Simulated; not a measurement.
Silicon, its oxide and volatile SiO: active and passive oxidation, oxide removal in vacuum and hydrogen. Changing the total pressure p. Computed by a small Python program. Command: `OMP_NUM_THREADS=1 python calculate.py 3010198 3010199 out.jsonl sioeq sweep`. One thread of a shared host (Intel(R) Xeon(R) Processor @ 2.30GHz), about 0.01 s of CPU time with the checks.

Ideal gases, pure solids, standard pressure 1e5 Pa; N_Si = 49.9 atoms/nm^3, N_ox = 22.1 SiO2/nm^3, masses SiO 44.085 u and O2 31.998 u.

Inputs (values chosen for the exercise, modelled on the Si-O-H system):
```
quantity                                            value       unit
dH of Si + SiO2 -> 2 SiO(g)                         698.2     kJ/mol
dS of Si + SiO2 -> 2 SiO(g)                           334  J/(mol K)
temperature T                                        1000          K
oxidant fraction y                                    2.3        ppm
gas diffusivity of the oxidant at 273 K and 1e5 Pa   0.18     cm^2/s
diffusivity ratio D(SiO)/D(oxidant)                  0.65          -
boundary layer delta                                  1.3         cm
oxide thickness d                                    0.88         nm
evaporation coefficient alpha of SiO                0.056          -
```

Ambient: O2 in an inert gas.

Constants: R = 8.314462618 J/(mol K); u = 1.6605390666e-27 kg; k_B = 1.380649e-23 J/K.

Method:
- At the Si/SiO2 contact p_eq(SiO) = 1e5 Pa x exp[-(dH - T dS)/(2 R T)]. Free evaporation: flux = alpha p_eq/sqrt(2 pi M k_B T); two SiO remove one SiO2, so the oxide thins at flux/(2 N_ox).
- Wagner's model: across one boundary layer the oxidant flows in and SiO out, 2 Si + O2 -> 2 SiO, so p_SiO(surface) = 2 p_ox/ratio of diffusivities. Oxide forms when this reaches p_eq: p_c = (1/2) [D(SiO)/D(ox)] p_eq. D = D0 (T/273)^1.75 (1e5/p); etch rate when active = 2 D p_ox/(delta k_B T N_Si). The oxidant pressure at the surface is taken as zero.
- p_ox = y p.
- The net loss of SiO is the evaporation flux alpha p_eq/sqrt(2 pi M k_B T) in series with diffusion, D(SiO) p_eq/(delta k_B T) with D(SiO) = ratio x D0 (T/273)^1.75 (1e5/p), less the oxidant supply, p_ox/p_c times that diffusion flux; time = 2 N_ox d/flux; none if the net flux is not positive (shown as 0).

One run for each value; columns: (1) total pressure p (Pa); (2) temperature above which the surface stays bare (K); (3) p_ox/p_c; (4) bake time (s); (5) etch rate at min(p_ox, p_c) (nm/min):
```
(1)        (2)         (3)  (4)         (5)
100     1080.7  2.2993e+01    0  2.3398e-02
320     1114.0  7.3576e+01    0  7.3119e-03
1000    1148.8  2.2993e+02    0  2.3398e-03
3200    1186.5  7.3576e+02    0  7.3119e-04
10000   1226.0  2.2993e+03    0  2.3398e-04
32000   1269.1  7.3576e+03    0  7.3119e-05
100000  1314.4  2.2993e+04    0  2.3398e-05
```

Over the rows, temperature above which the surface stays bare (K) rises from 1080 to 1310 (exponent d ln y / d ln x 0.026 between the first rows and 0.031 between the last); p_ox/p_c rises from 23.0 to 23000 (exponent d ln y / d ln x about 1.0 throughout); bake time (s) does not change. The exponent of etch rate at min(p_ox, p_c) stays at -1: capped at p_c while D falls as 1/p. At fixed purity the oxidant pressure falls with the total pressure while p_c does not, so low pressure lowers the bake temperature. A bake time of 0 marks rows where oxide already present is not removed.

Caution (all rows): real oxides go by voids that nucleate and spread, which takes longer than uniform thinning.
